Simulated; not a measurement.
Worked calculation: formation energy of a charged point defect from supercell energies. Computed by a small Python program that keeps every step. Command: `OMP_NUM_THREADS=1 python calculate.py 3013868 3013869 out.jsonl formation walk`. One thread of a shared host (Intel(R) Xeon(R) Processor @ 2.30GHz), about 0.01 s of CPU time with the checks. Intermediate numbers are printed to about 7 digits and carried at full precision; extremes and crossings named in words are read from the listed rows.

The host is a compound AB. Making the defect adds n_A = -1, n_B = 0 atoms to the cell. All total energies are inputs. E_F is counted from the valence-band maximum (VBM); x = 0 is A-rich and x = 1 B-rich growth.

Inputs (values chosen for the exercise, with gap and screening modelled on AlN): gap E_g = 5.91 eV; E_VBM of the host cell = 4.622 eV; potential alignment dV = -0.0017 eV; dielectric constant eps = 8.59; cell length L = 11.7 angstrom; mu_A of the pure element = -1.025 eV; formation enthalpy dH of AB = -1.74 eV; growth condition x = 0.12; Fermi level E_F = 3.67 eV; temperature T = 800 K; site density N_s = 3.9e+22 cm^-3.

Defect: vacancy of A. Supercell lattice: sc.

charge states q: [2, 1, 0]

E(defect, q) - E(host), in the order of q (eV): [-12.019, -4.067, 5.53]

Constants: e^2/(4 pi eps_0) = 14.39964548 eV angstrom; k_B = 8.617333262e-05 eV/K.

## Chemical potentials

dmu_A = x dH and dmu_B = (1 - x) dH, so that dmu_A + dmu_B = dH; mu = mu(element) + dmu. The reservoir term is sum n_i mu_i.

dmu_A = -0.2088 eV

dmu_B = -1.5312 eV

sum n_i mu_i = 1.2338 eV

## Image-charge corrections

Image-charge correction of a point charge in a neutralising background: E_corr = q^2 alpha e^2/(4 pi eps_0) / (2 eps L), alpha = 2.837297 for a sc array with L the cube root of the volume.

E_corr (eV): (q=+2) 0.8130319, (q=+1) 0.2032580, (q=0) 0.0000000

## Formation energies at E_F = 0

E_f(q, E_F) = [E(defect, q) - E(host)] - sum n_i mu_i + q (E_VBM + dV + E_F) + E_corr(q).

E_f(q, 0) (eV): (q=+2) -3.199168, (q=+1) -0.477242, (q=0) 4.296200

Caution: E_f at E_F = 0 is negative for at least one charge state, so in equilibrium E_F cannot reach the valence-band maximum.

## Transition levels and the lower envelope

eps(q/q') = [E_f(q', 0) - E_f(q, 0)]/(q - q'). U of state q is eps(q/q-1) - eps(q+1/q). The stable state at each E_F is the lowest line E_f(q, 0) + q E_F.

One-electron levels above the VBM (eV):
```
level      energy  U of the state between this level and the next
(+2/+1)  2.721926                                        2.051516
(+1/0)   4.773442                                               -
```

Stable states:
```
q   from E_F (eV)  to E_F (eV)
+2       0.000000     2.721926
+1       2.721926     4.773442
0        4.773442     5.910000
```

Stable in the gap, from the VBM up: +2, +1, 0.

## The first and the last level

eps(q/q-1) = E_f(q - 1, 0) - E_f(q, 0).

level (+2/+1) = 2.721926 eV

level (+1/0) = 4.773442 eV

## Concentrations at the given E_F and T

E_f(q, E_F) = E_f(q, 0) + q E_F. c_q = N_s exp(-E_f(q, E_F)/k_B T), with all degeneracy factors one and no vibrational entropy.

Charge states:
```
q   E_f (eV)   c_q (cm^-3)         share
+2  4.140832  3.198689e-04  1.065116e-06
+1  3.192758  3.003134e+02  9.999988e-01
0   4.296200  3.358890e-05  1.118460e-07
```

lowest formation energy = 3.192758 eV

total concentration = 300.3137 cm^-3

mean charge = 1.000001 e

State +1 holds 100.0 % of the defects.

## Fermi level and growth conditions

Each entry is the lowest E_f over q.

Lowest formation energy (eV):
```
E_F (eV)  stable q  A-rich, x = 0    x = 0.5  B-rich, x = 1
0.000           +2      -2.990368  -3.860368      -4.730368
0.739           +2      -1.512368  -2.382368      -3.252368
1.478           +2      -0.034368  -0.904368      -1.774368
2.216           +2       1.441632   0.571632      -0.298368
2.955           +1       2.686558   1.816558       0.946558
3.694           +1       3.425558   2.555558       1.685558
4.432           +1       4.163558   3.293558       2.423558
5.171            0       4.505000   3.635000       2.765000
5.910            0       4.505000   3.635000       2.765000
```

Going from A-rich to B-rich growth shifts every line by -1.740 eV and moves no transition level. The slope of the envelope is the stable charge, so E_f is highest in the rows from E_F = 5.17 to 5.91 eV, where the neutral state is stable: the defect forms most easily in p-type material. Under A-rich growth E_f turns negative for part of the gap, so in equilibrium E_F cannot enter that part. Under B-rich growth E_f turns negative for part of the gap, so in equilibrium E_F cannot enter that part.

## What the corrections do to the levels

Levels eps(q/q-1) with the terms q dV and E_corr left out or kept.

Levels above the VBM (eV):
```
level      raw  with alignment  with image charge  with both
(+2/+1)  3.330          3.3317           2.720226   2.721926
(+1/0)   4.975          4.9767           4.771742   4.773442
```

Alignment moves every level by -dV = +0.002 eV. The image term moves eps(q/q-1) by (1 - 2q) E_corr(1): (+2/+1) by -0.610, (+1/0) by -0.203 eV, donor levels down and acceptor levels up. It adds 2 E_corr(1) = 0.407 eV to every U.

Checks made by the program: envelope against a direct minimum on a grid (relative difference below 1e-10).
